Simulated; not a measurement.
Worked calculation: Schottky barrier with interface states (Cowley-Sze model), image lowering and contact resistance. Computed by a small Python program that keeps every step. Command: `OMP_NUM_THREADS=1 python calculate.py 3026205 3026206 out.jsonl pinning walk`. One thread of a shared host (Intel(R) Xeon(R) Processor @ 2.30GHz), about 0.01 s of CPU time with the checks. Intermediate numbers are printed to about 6 digits and carried at full precision; extremes and crossings named in words are read from the listed rows.

An n-type semiconductor under a metal. The barrier lies between the Schottky-Mott limit phi_M - chi and the Bardeen limit E_g - E_n, E_n being the neutrality level of the interface states; the space-charge term of the full Cowley-Sze expression is left out.

Inputs (values chosen for the exercise, with gap, mass and screening modelled on ZnSe):

| quantity | value | unit |
|---|---|---|
| gap E_g | 2.75 | eV |
| electron affinity chi | 4.14 | eV |
| metal work function phi_M | 5.37 | eV |
| neutrality level E_n above the valence band | 1.16 | eV |
| interface-state density D | 1.1e+14 | cm^-2 eV^-1 |
| dipole layer thickness delta | 0.2 | nm |
| dipole layer constant eps_i | 4 | - |
| dielectric constant eps_s | 8.82 | - |
| electron mass m_e | 0.15 | m_0 |
| valleys M_c | 1 | - |
| donor density N | 1.2e+15 | cm^-3 |
| temperature T | 425 | K |
| reverse bias V_r | 1.2 | V |

Pinning factor from: interface states.

Constants: e = 1.602176634e-19 C; eps_0 = 8.8541878128e-12 F/m; k_B = 8.617333262e-05 eV/K; m_0 = 9.1093837015e-31 kg; k_B = 1.380649e-23 J/K; h = 6.62607015e-34 J s; hbar = 1.054571817e-34 J s.

## Pinning factor and barrier

S = 1/(1 + e^2 D delta/(eps_i eps_0)); for D per eV, e^2 D is the number e x D in SI units, with 1 cm^-2 = 1e4 m^-2. phi_B = S (phi_M - chi) + (1 - S)(E_g - E_n); the hole barrier is E_g - phi_B.

pinning factor S = 0.501195

Schottky-Mott barrier = 1.23 eV

Bardeen barrier = 1.59 eV

barrier phi_B = 1.40957 eV

hole barrier = 1.34043 eV

The contact is partly pinned.

## Depletion layer and image lowering under reverse bias

N_c = 2 M_c (2 pi m_e k_B T/h^2)^(3/2); xi = E_c - E_F solves N = N_c F_1/2(-xi/k_B T) (bisection; full ionisation). F_1/2(eta) = (2/sqrt(pi)) int_0^infinity sqrt(x)/(1 + exp(x - eta)) dx, by the trapezoid rule in t = sqrt(x) with step 0.02 up to t = 12 (for eta < -12 by exp(eta) - exp(2 eta)/2^(3/2)). V_bi = phi_B - xi; W = sqrt(2 eps_s eps_0 (V_bi + V_r - k_B T/e)/(e N)); field at the metal E_m = e N W/(eps_s eps_0); image lowering sqrt(e E_m/(4 pi eps_s eps_0)).

N_c = 2.45816e+18 cm^-3

xi = 0.279244 eV

built-in voltage V_bi = 1.13033 V

depletion width W = 1365.04 nm

field E_m = 33606.3 V/cm

image lowering = 0.0234235 eV

## Thermionic current

A* = 4 pi e m_e M_c k_B^2/h^3 (a simple valley count); J_s = A* T^2 exp(-phi/k_B T). J_0 uses phi_B; the reverse current uses phi_B less the image lowering, times 1 - exp(-V_r/k_B T).

Richardson constant A* = 18.0260 A cm^-2 K^-2

J_0 = 6.27440e-11 A/cm^2

thermionic reverse current = 1.18942e-10 A/cm^2

Image lowering raises the reverse current by a factor 1.90.

## Tunnelling scale and contact resistivity

E_00 = (e hbar/2) sqrt(N/(m_e eps_s eps_0)), E_0 = E_00 coth(E_00/k_B T); scaling form of the contact resistivity rho_c = (k_B/(e A* T)) exp(phi_B/E_0), which is the thermionic result when E_00 << k_B T and keeps only the leading exponential of tunnelling when E_00 >> k_B T; image lowering is left out of it.

E_00 = 5.59162e-04 eV

E_00/k_B T = 0.0152678

E_0 = 0.0366265 eV

contact resistivity rho_c = 5.81957e+08 ohm cm^2

With the usual bounds 0.5 and 5 on E_00/k_B T the regime is thermionic emission; so large a rho_c means a blocking contact.

## Choosing the metal

The formulas are those given above.

Against work function:

| phi_M (eV) | Schottky-Mott (eV) | phi_B (eV) | J_0 (A/cm^2) | rho_c (ohm cm^2) |
|---|---|---|---|---|
| 4.14 | 0.00 | 0.79310 | 1.28190e-03 | 2.85217e+01 |
| 4.37 | 0.23 | 0.90838 | 5.50671e-05 | 6.63794e+02 |
| 4.60 | 0.46 | 1.02365 | 2.36553e-06 | 1.54486e+04 |
| 4.83 | 0.69 | 1.13892 | 1.01617e-07 | 3.59540e+05 |
| 5.05 | 0.91 | 1.24919 | 5.00535e-09 | 7.29754e+06 |
| 5.28 | 1.14 | 1.36446 | 2.15016e-10 | 1.69838e+08 |
| 5.51 | 1.37 | 1.47974 | 9.23650e-12 | 3.95267e+09 |
| 5.74 | 1.60 | 1.59501 | 3.96775e-13 | 9.19916e+10 |

A span of 1.60 eV in work function moves the barrier by 0.802 eV (slope S = 0.501) and rho_c by 9.5 decades. The barrier equals its Schottky-Mott value only at phi_M = chi + E_g - E_n = 5.73 eV, where the interface states are neutral.

## Doping the contact

Regimes: thermionic below E_00/k_B T = 0.5, field emission above 5.

Against doping:

| N (cm^-3) | 1e10/sqrt(N) | E_00/k_B T | rho_c (ohm cm^2) | regime |
|---|---|---|---|---|
| 1.00e+16 | 1.00000e+02 | 4.40743e-02 | 5.69344e+08 | thermionic emission |
| 1.00e+17 | 3.16228e+01 | 1.39375e-01 | 4.55818e+08 | thermionic emission |
| 1.00e+18 | 1.00000e+01 | 4.40743e-01 | 5.77870e+07 | thermionic emission |
| 3.00e+18 | 5.77350e+00 | 7.63390e-01 | 1.35415e+06 | thermionic-field emission |
| 1.00e+19 | 3.16228e+00 | 1.39375e+00 | 4.49486e+02 | thermionic-field emission |
| 3.00e+19 | 1.82574e+00 | 2.41405e+00 | 7.33244e-02 | thermionic-field emission |
| 1.00e+20 | 1.00000e+00 | 4.40743e+00 | 6.95730e-05 | thermionic-field emission |
| 3.00e+20 | 5.77350e-01 | 7.63390e+00 | 1.74050e-06 | field emission |
| 1.00e+21 | 3.16228e-01 | 1.39375e+01 | 1.77981e-07 | field emission |

Even over the thermionic rows rho_c falls by a factor 9.9, since the barrier is many E_0 high, and then it falls faster, by 15.5 decades in all; in field emission ln rho_c is linear in 1/sqrt(N). It stays above 1e-7 ohm cm^2 at every listed doping.

Checks made by the program: charge in the layer against the field (relative difference below 1e-10).
